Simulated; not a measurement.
Photoconductance decay in a wafer: bulk and surface recombination modes, and iron detection by pair splitting. Changing the iron density [Fe]. Computed by a small Python program. Command: `OMP_NUM_THREADS=1 python calculate.py 3112241 3112242 out.jsonl pcd sweep`. One thread of a shared host (Intel(R) Xeon(R) Processor @ 2.30GHz), about 0.03 s of CPU time with the checks.

Both faces of the wafer have the same S; injection is low and all coefficients are constant. x runs from -W/2 to W/2.

Inputs (values chosen for the exercise, modelled on p-type silicon): thickness W = 300 micrometre; diffusivity D = 28.2 cm^2/s; bulk lifetime tau_b without iron = 340 microsecond; surface recombination velocity S = 7.3 cm/s; electron cross section of Fe_i = 3.4e-15 cm^2; effective electron cross section of FeB = 2.8e-16 cm^2; thermal velocity v_th = 1.1e+07 cm/s.

Method:
- Even modes cos(a x) obey b tan b = S W/(2 D) with b = a W/2, odd modes sin(a x) obey -b cot b = S W/(2 D); each decays at the rate 1/tau_b + D a^2.
- tau_eff is the decay time of the first mode. The surface time is 1/(D a^2) of that mode; shortcuts for it are W/(2 S), W^2/(pi^2 D) and their sum, whose error is sum/surface time - 1.
- Low-injection rates add: 1/tau = 1/tau_eff + v_th sigma [Fe], with sigma of FeB before and of Fe_i after the pairs are split; [Fe] = C (1/tau_after - 1/tau_before), C = 1/(v_th (sigma_i - sigma_FeB)); a 1 % change needs about [Fe] = 0.01 C/tau_eff. The value for FeB is an effective one that includes re-emission from its level.

One run for each value; columns: (1) iron density [Fe] (1/cm^3); (2) lifetime after splitting (microsecond); (3) lifetime with pairs (microsecond); (4) drop of the lifetime (%):
```
(1)          (2)     (3)     (4)
1.00e+09  288.63  291.52   0.991
3.20e+09  281.94  290.95   3.096
1.00e+10  263.07  289.18   9.029
3.20e+10  216.26  283.63  23.751
1.00e+11  139.52  267.72  47.885
3.20e+11   64.96  226.61  71.336
1.00e+12   24.49  153.68  84.062
3.20e+12    8.12   75.28  89.210
1.00e+13    2.65   29.22  90.931
```

Over the rows, lifetime after splitting (microsecond) falls from 289 to 2.65 (exponent d ln y / d ln x -0.020 between the first rows and -0.98 between the last); lifetime with pairs (microsecond) falls from 292 to 29.2 (exponent d ln y / d ln x -0.0017 between the first rows and -0.83 between the last); drop of the lifetime (%) rises from 0.991 to 90.9 (exponent d ln y / d ln x 0.98 between the first rows and 0.017 between the last).

Extremes, crossings and ranges named in words are read from the listed rows.
